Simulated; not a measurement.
# From tunnel current density back to effective doping N

Model: band-to-band tunnelling and avalanche in a reverse-biased abrupt junction. Computed by a small Python program. Command: `OMP_NUM_THREADS=1 python calculate.py 3026574 3026575 out.jsonl zener inv`. One thread of a shared host (Intel(R) Xeon(R) Processor @ 2.30GHz), about 0.01 s of CPU time with the checks.

Direct Kane tunnelling in the local field (for indirect gaps the mass is an effective fit) and one ionisation coefficient for both carriers. N is the doping of the light side, or N_A N_D/(N_A + N_D) for the symmetric junction; the built-in voltage is taken as E_g/e.

Inputs (values chosen for the exercise, modelled on GaAs):
```
quantity                                     value    unit
band gap at 300 K, E_g                        1.41      eV
gap narrowing with temperature, -dE_g/dT      0.49   meV/K
reduced tunnelling mass m_r                  0.061     m_0
permittivity eps                              12.9       -
ionisation prefactor a                     2.9e+06    1/cm
ionisation field at 300 K, b              1.93e+06    V/cm
relative rise of b with temperature            5.3  1e-4/K
reverse bias V_R                               1.2       V
temperature T                                  300       K
```

Junction: symmetric.

Constants: eps_0 = 8.8541878128e-12 F/m; e = 1.602176634e-19 C; m_0 = 9.1093837015e-31 kg; hbar = 1.054571817e-34 J s.

Method:
- E_g(T) = E_g - (T - 300 K)(-dE_g/dT); b(T) = b [1 + (rise)(T - 300 K)]; w = sqrt(2 eps eps_0 (V_R + E_g/e)/(e N)); F_m = 2 (V_R + E_g/e)/w; the field falls linearly from F_m to 0 on both sides.
- Kane: G(F) = A F^2 exp(-B/F), A = e^2 sqrt(m_r)/(18 pi hbar^2 sqrt(E_g)), B = pi sqrt(m_r) E_g^(3/2)/(2 e hbar), SI units; J = e int G dx x V_R/(V_R + E_g/e), the last factor making J vanish at zero bias; int G dx = (w/F_m) int_0^F_m G dF by 64 Gauss-Legendre points.
- Avalanche: I = (w/F_m) int_0^F_m a exp(-b/F) dF by 64 Gauss-Legendre points, M = 1/(1 - I), breakdown at I = 1.

Question. A run gave the result below. Find the effective doping N, known to lie between 1.5e+18 and 4.4e+18 1/cm^3.

tunnel current density = 0.2774955 A/cm^2

Answer.

Each step takes the trial c = (a f_b - b f_a)/(f_b - f_a), f being the result less the target and a, b, c the logarithms of the listed values; c replaces end b, the old b replaces a if the sign of f changed, and otherwise f_a is halved.

Scan of the range:
```
effective doping N (1/cm^3)  tunnel current density (A/cm^2)
1.50e+18                                         5.49960e-04
1.79e+18                                         4.32723e-03
2.15e+18                                         3.09763e-02
2.57e+18                                         1.80774e-01
3.07e+18                                         9.13918e-01
3.68e+18                                         4.19226e+00
4.40e+18                                         1.67526e+01
```

False position (Illinois rule, in the logarithm of the input) inside the bracket:
```
step        end a        end b        trial  tunnel current density (A/cm^2)
1     2.57000e+18  3.07000e+18  2.63099e+18                         0.225564
2     3.07000e+18  2.63099e+18  2.66180e+18                         0.251543
3     3.07000e+18  2.66180e+18  2.69059e+18                         0.278060
4     2.66180e+18  2.69059e+18  2.68997e+18                         0.277469
5     2.69059e+18  2.68997e+18  2.69000e+18                         0.277495
6     2.69059e+18  2.69000e+18  2.69000e+18                         0.277496
7     2.69000e+18  2.69000e+18  2.69000e+18                         0.277496
```

Tunnel current density rises at every point of a 13-point scan of the range (every second point is shown), so one value fits; it is bracketed by 2.57e18 and 3.07e18. Answer: effective doping N = 2.690e18 1/cm^3.
